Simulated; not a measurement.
Cylindrical quantum wire: sweeps and comparisons. A value that a table varies takes the place of the one given here.

A cylinder of radius R, isotropic masses, c = hbar^2/2m0, k = sqrt(mw E/c), kappa = sqrt(mb (V0 - E)/c). State (n, m) is J_m(k r) inside and K_m(kappa r) outside; psi and psi'/m are continuous: (k/mw) J_m'(kR)/J_m(kR) = (kappa/mb) K_m'(kappa R)/K_m(kappa R).

With hard walls E = c (x/R)^2/mw, x a zero of J_m: (1,0) 2.404826; (2,0) 5.520078; (1,1) 3.831706; (2,1) 7.015587; (1,2) 5.135622; (2,2) 8.417244; (1,3) 6.380162; (2,3) 9.761023.

Constants: hbar^2/2m0 = 3.80998211 eV angstrom^2.

Values chosen for the exercise (near those of a GaAs wire in AlAs, Gamma valley only: the X edge of AlAs, about 0.2 eV up, is left out; not measured data):
- V0 = 1.021 eV (barrier height)
- mw = 0.068 m0 (mass inside)
- mb = 0.148 m0 (mass outside)
- Rs = (18, 21, 25, 32, 42, 55, 75) angstrom (radii)
- R = 25 angstrom (radius)

## Radius

The two lowest states against R; a dash marks an unbound state.

Levels (eV):
```
R (angstrom),"(1,0)","(1,1)","(1,0), hard walls",flat well of width 2R
18,0.3717,0.9311,1.0001,0.1692
21,0.3069,0.7863,0.7348,0.1381
25,0.2437,0.6287,0.5184,0.1085
32,0.1719,0.4428,0.3164,0.0756
42,0.1138,0.2917,0.1837,0.0496
55,0.0737,0.1882,0.1071,0.0319
75,0.0436,0.1109,0.0576,0.0187
```

The lowest state is bound at every radius listed. (1,1) is bound at every radius listed. At the largest radius the level is 0.76 of the hard-wall value and 2.32 times that of the flat well (the hard-wall ratio is 2.34); the exponent d ln E/d ln R between the last two radii is -1.69. Levels above about 0.3 eV lie beyond the range of a parabolic mass.

## Shape and dimension

Lowest level with hard walls: film c (pi/2R)^2/mw, cylinder c (2.404826/R)^2/mw, sphere c (pi/R)^2/mw, square or cube of side a: 2 or 3 times c (pi/a)^2/mw; c = hbar^2/2m0. Finite barriers V0 with outer mass mb and psi, psi'/m continuous for film, cylinder and sphere (not separable for the square and the cube: dash).

Lowest level (eV):
```
shape,hard walls,finite barrier
"film, width 2R",0.2212,0.1085
"cylinder, radius R",0.5184,0.2437
square wire of equal area,0.5633,-
"sphere, radius R",0.8848,0.3974
cube of equal volume,1.0215,-
```

With hard walls the levels of film, cylinder and sphere stand as 1 : 2.34 : 4.00; with the finite barrier as 1 : 2.25 : 3.66. The square lies 8.6 % above the circle of equal area and the cube 15.5 % above the sphere of equal volume: round shapes give the lowest level for a given size.

## What each parameter does

The lowest level (1,0) and its distance to V0. Each row changes one parameter from the base and keeps the others.

Results:
```
case,E (eV),V0 - E (eV),k R
base,0.2437,0.7773,1.6488
R = 27 angstrom,0.2192,0.8018,1.6887
V0 = 1.225 eV,0.2578,0.9672,1.6959
mw = 0.0748 m0,0.2345,0.7865,1.6964
mb = 0.185 m0,0.2279,0.7931,1.5943
```

The largest shifts from the base row, up to three for each result and ties (the steps differ in size, so this ranks the rows, not the parameters). E (eV): R -0.0245, mb -0.0158, V0 +0.0141. V0 - E (eV): V0 +0.1899, R +0.0245, mb +0.0158. k R: mb -0.0544, mw +0.0477, V0 +0.0471.

A small program; command `OMP_NUM_THREADS=1 python calculate.py 1250518 1250519 out.jsonl`; about 0.02 s on one thread of a shared Intel(R) Xeon(R) Processor @ 2.30GHz.
